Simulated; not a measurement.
From centre value c_m, closed form back to temperature T: interstitial-substitutional diffusion of a fast metal impurity in a wafer (kick-out and dissociative mechanisms). Computed by a small Python program. Command: `OMP_NUM_THREADS=1 python calculate.py 3015311 3015312 out.jsonl kickout inv`. One thread of a shared host (Intel(R) Xeon(R) Processor @ 2.30GHz), about 0.2 s of CPU time with the checks.

The metal moves as an interstitial A_i and dissolves on lattice sites either by kicking out a self-interstitial (A_i = A_s + I) or by filling a vacancy (A_i + V = A_s). With A_i at its solubility, local equilibrium and c = C_s/C_s*, self-interstitials and vacancies obey C_I/C_I* = 1/c and C_V/C_V* = c.

Inputs (values chosen for the exercise, loosely like those of gold in silicon):
```
quantity,value,unit
prefactor of D_i C_i*,2e+21,1/(cm s)
energy of D_i C_i*,2.98,eV
prefactor of D_I C_I*,1.4e+26,1/(cm s)
energy of D_I C_I*,4.93,eV
prefactor of D_V C_V*,3.5e+22,1/(cm s)
energy of D_V C_V*,4.18,eV
prefactor of the solubility C_s*,9.2e+22,1/cm^3
energy of C_s*,1.78,eV
wafer thickness d,525,um
time t,380,s
```

Constants: k_B = 8.617333262e-05 eV/K.

Method:
- Each transport product and the solubility is prefactor x exp(-energy/(k_B T)). D_A = D_i C_i*/C_s*, D_K = D_I C_I*/C_s*, D_F = D_V C_V*/C_s*.
- Temperatures in kelvin are T(C) + 273.15.
- Pure kick-out: the centre rises as c_m = (2/d) sqrt(pi D_K t) while c_m is small. Pure dissociative or sink-rich cases give erfc profiles with depth 2 sqrt(D_F t) or 2 sqrt(D_A t). The short time that the interstitial metal needs to fill the wafer is neglected.

Task: A run gave the result below. Find the temperature T, known to lie between 860 and 1000 C.

centre value c_m, closed form = 0.01937139

Result:

Each step takes the trial c = (a f_b - b f_a)/(f_b - f_a), f being the result less the target and a, b, c the logarithms of the listed values; c replaces end b, the old b replaces a if the sign of f changed, and otherwise f_a is halved.

Scan of the range:
```
temperature T (C),"centre value c_m, closed form"
860,0.0050765
882,0.0069020
904,0.0092768
927,0.0124918
951,0.0168381
975,0.0224375
1000,0.0299125
```

False position (Illinois rule, in the logarithm of the input) inside the bracket:
```
step,end a,end b,trial,"centre value c_m, closed form"
1,951.000,975.000,961.784,0.0191830
2,975.000,961.784,962.544,0.0193584
3,975.000,962.544,962.648,0.0193825
4,962.544,962.648,962.600,0.0193714
5,962.648,962.600,962.600,0.0193714
```

Centre value c_m, closed form rises at every point of a 13-point scan of the range (every second point is shown), so one value fits; it is bracketed by 951 and 975. Answer: temperature T = 962.6 C.
